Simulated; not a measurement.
Heavy doping: band filling, gap narrowing, band tails and the effective intrinsic density. From screening length 1/q back to donor density N_D. Computed by a small Python program. Command: `OMP_NUM_THREADS=1 python calculate.py 3001939 3001940 out.jsonl gapnarrow inv`. One thread of a shared host (Intel(R) Xeon(R) Processor @ 2.30GHz), about 0.09 s of CPU time with the checks.

An n-type crystal above its Mott density, with all dopants ionised: n = N_D - N_A, ionised centres N_I = N_D + N_A. Valleys are taken as spherical with mass m_e.

Inputs (values chosen for the exercise, modelled on 4H-SiC): gap E_g = 3.25 eV; electron mass m_e = 0.401 m_0; valleys M_c = 3; dielectric constant eps = 9.68; compensation ratio N_A/N_D = 0.3; temperature T = 400 K.

Conduction band: parabolic.

Constants: a_0 = 0.529177210903 angstrom; Ry = 13.605693123 eV; k_B = 8.617333262e-05 eV/K; hbar^2/(2 m_0) = 3.80998212 eV angstrom^2; e = 1.602176634e-19 C; eps_0 = 8.8541878128e-12 F/m; e^2/(4 pi eps_0) = 14.39964548 eV angstrom.

Method:
- n = N_D (1 - ratio); Ry* = Ry m_e/eps^2, a* = a_0 eps/m_e; r_s = (3/(4 pi n))^(1/3)/a*; k_F = (3 pi^2 n/M_c)^(1/3); Mott density (0.26/a*)^3.
- n = M_c (1/(2 pi^2)) (m_e/(hbar^2/2m_0))^(3/2) int sqrt(E) f dE, f = 1/(1 + exp((E - E_F)/k_B T)); trapezoid rule in t = sqrt(E/k_B T), step 0.02 up to 12; E_F by bisection from the band edge.
- At T = 0, E_F = (hbar^2/2m_0) k_F^2/m_e; dn/dE_F uses f (1 - f)/k_B T in place of f.
- Screening: q^2 = (e/(eps eps_0)) dn/dE_F. Exchange lowers the conduction band by (1/pi) k_F e^2/(4 pi eps_0 eps) (T = 0 Hartree-Fock at k_F, taken as a rigid shift). Screening raises the valence band by (q/2) e^2/(4 pi eps_0 eps) (static Coulomb hole). The narrowing is the sum; electron correlation and carrier-ion shifts are left out. Root-mean-square potential of randomly placed ions: V_rms = (e^2/(4 pi eps_0 eps)) sqrt(2 pi N_I/q).

Task: A run gave the result below. Find the donor density N_D, known to lie between 1.3e+20 and 4.1e+20 cm^-3.

screening length 1/q = 5.461686 angstrom

Result:

Each step takes the trial c = (a f_b - b f_a)/(f_b - f_a), f being the result less the target and a, b, c the logarithms of the listed values; c replaces end b, the old b replaces a if the sign of f changed, and otherwise f_a is halved.

Scan of the range:
```
donor density N_D (cm^-3)  screening length 1/q (angstrom)
1.30e+20                                           6.38220
1.57e+20                                           6.07864
1.91e+20                                           5.79731
2.31e+20                                           5.55258
2.80e+20                                           5.32863
3.39e+20                                           5.12559
4.10e+20                                           4.93960
```

False position (Illinois rule, in the logarithm of the input) inside the bracket:
```
step        end a        end b        trial  screening length 1/q (angstrom)
1     2.31000e+20  2.80000e+20  2.49758e+20                          5.45906
2     2.31000e+20  2.49758e+20  2.48694e+20                          5.46407
3     2.49758e+20  2.48694e+20  2.49200e+20                          5.46168
4     2.48694e+20  2.49200e+20  2.49200e+20                          5.46169
```

Screening length 1/q falls at every point of a 13-point scan of the range (every second point is shown), so one value fits; it is bracketed by 2.31e20 and 2.80e20. Answer: donor density N_D = 2.492e20 cm^-3.

Caution: V_rms exceeds both E_F and k_B T, so band tails reshape the edge. Caution: the screening length is well below a*, where static Thomas-Fermi screening overstates the Coulomb hole.
